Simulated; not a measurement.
# Sublimation growth of silicon carbide: vapour species, transport through an inert gas, growth rate and heat balance, step by step

A worked calculation. Computed by a small Python program that keeps every step. Command: `OMP_NUM_THREADS=1 python calculate.py 3120355 3120356 out.jsonl pvt walk`. One thread of a shared host (Intel(R) Xeon(R) Processor @ 2.30GHz), about 0.01 s of CPU time with the checks. Intermediate numbers are printed to about 6 digits and carried at full precision; extremes and crossings named in words are read from the listed rows.

One-dimensional transport from source to seed; both surfaces are in equilibrium with SiC and carbon. Silicon is in excess in the vapour, so the carbon flux sets the growth. Molar volume of SiC 12.47 cm^3/mol; masses 28.09, 68.18 and 52.11 g/mol for Si, Si2C and SiC2.

Inputs (values chosen for the exercise, of the order of those over SiC in contact with graphite):

| quantity | value | unit |
|---|---|---|
| A(Si) | 12.82 | - |
| B(Si) | 27470 | K |
| A(Si2C) | 14.96 | - |
| B(Si2C) | 34230 | K |
| A(SiC2) | 15.08 | - |
| B(SiC2) | 34030 | K |
| seed temperature T | 2370 | K |
| source less seed temperature | 100 | K |
| gap L | 3.3 | cm |
| inert gas pressure p | 18000 | Pa |
| diffusivity at 273 K and 1e5 Pa | 0.1 | cm^2/s |
| temperature exponent of D | 1.81 | - |
| sticking coefficient alpha | 1 | - |
| thermal conductivity of the crystal | 0.19 | W/(cm K) |
| heat released per mole of SiC | 613 | kJ/mol |
| boule length | 2.3 | cm |

Constants: k_B = 1.380649e-23 J/K; u = 1.6605390666e-27 kg; N_A = 6.02214076e+23 1/mol.

## Vapour at seed and source

log10(p_i/Pa) = A_i - B_i/T. Si/C = (p_Si + 2 p_Si2C + p_SiC2)/(p_Si2C + 2 p_SiC2); the carbon carried is p_Si2C + 2 p_SiC2.

pressures at the seed (Pa): Si 16.9544, Si2C 3.2882, SiC2 5.2644

pressures at the source (Pa): Si 49.9508, Si2C 12.6386, SiC2 20.0758

Si/C in the vapour at the seed = 2.08404

total at the source = 82.6652 Pa

ratio of carbon carried, source over seed = 3.82065

Si is the main species at the seed.

## Transport and growth rate

D = D0 (T_m/273)^n (1e5/p) at the mean temperature T_m. Flux of species i: J_i = (p_source - p_seed)/(R_d + R_i), R_d = k_B T_m L/D, R_i = 2 sqrt(2 pi m_i k_B T_m)/alpha for the two surfaces. Growth rate = (J_Si2C + 2 J_SiC2) V_m/N_A. Excess silicon = (J_Si + 2 J_Si2C + J_SiC2)/(J_Si2C + 2 J_SiC2) - 1.

D = 28.8389 cm^2/s

R_d/R_i for SiC2 = 1418.34

fluxes (1/(cm^2 s)): Si 8.62597e+15, Si2C 2.44370e+15, SiC2 3.87128e+15

growth rate = 0.00759334 mm/h

excess silicon per SiC grown = 0.706676

time for the boule at this rate = 3028.97 h

Diffusion through the gas limits the rate. These fluxes carry 0.71 silicon atoms per SiC beyond what growth needs; they must escape or react with the walls, and the source is left rich in carbon.

## Self-heating of the growth face

The heat of growth q = rate x heat/V_m must flow back through the boule and raises its face by q h/k. With the back of the boule held at T, the face sits at T + x where x = q(T + x, dT - x) h/k; other heat flows are left out.

heat of growth at the first rate = 0.0103687 W/cm^2

rise of the face x = 0.125440 K

rate with self-heating = 0.00758878 mm/h

loss of rate = 0.0600820 %

## Pressure as the throttle

The formulas are those given above.

Against the inert gas pressure:

| p (Pa) | D (cm^2/s) | R_d/R_i for SiC2 | rate (mm/h) |
|---|---|---|---|
| 10 | 5.19100e+04 | 7.87965e-01 | 5.92026e+00 |
| 30 | 1.73033e+04 | 2.36389e+00 | 3.17243e+00 |
| 100 | 5.19100e+03 | 7.87965e+00 | 1.20912e+00 |
| 300 | 1.73033e+03 | 2.36389e+01 | 4.36819e-01 |
| 1000 | 5.19100e+02 | 7.87965e+01 | 1.35007e-01 |
| 3000 | 1.73033e+02 | 2.36389e+02 | 4.53946e-02 |
| 10000 | 5.19100e+01 | 7.87965e+02 | 1.36600e-02 |
| 30000 | 1.73033e+01 | 2.36389e+03 | 4.55733e-03 |
| 80000 | 6.48876e+00 | 6.30372e+03 | 1.70947e-03 |

The exponent d ln(rate)/d ln p is -0.57 between the first rows and -1.00 between the last; R_d equals R_i at p = 13 Pa. At 8e4 Pa the rate is 0.013 of that at 1000 Pa, which is why a high pressure can hold growth back during heat-up. Rows with p below a few times 83 Pa, the vapour pressure of the source, are outside the dilute model.

Checks made by the program: small-dT limit of the rate against the derivative of the pressures (relative difference 7e-06).
